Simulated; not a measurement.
Capacitances from the charging energies.

Inverse problem. A double dot with total capacitances C1, C2 and mutual capacitance Cm has EC1 = q^2 C2/(C1 C2 - Cm^2), EC2 = q^2 C1/(C1 C2 - Cm^2), ECm = q^2 Cm/(C1 C2 - Cm^2). Find C1, C2 and Cm.

Constants: q = 1.602176634e-19 C. Results are converted to the units shown.

EC1, EC2 and ECm (meV): 10.175307  8.8820688  1.4858479

Solution. The capacitance matrix is q^2 times the inverse of the energy matrix.

C1 = 16.14 aF
C2 = 18.49 aF
Cm = 2.700 aF

Numbers from a small program (`OMP_NUM_THREADS=1 python calculate.py 2470122 2470123 out.jsonl`; about 0.01 s on one thread of a shared Intel Xeon 2.30GHz).
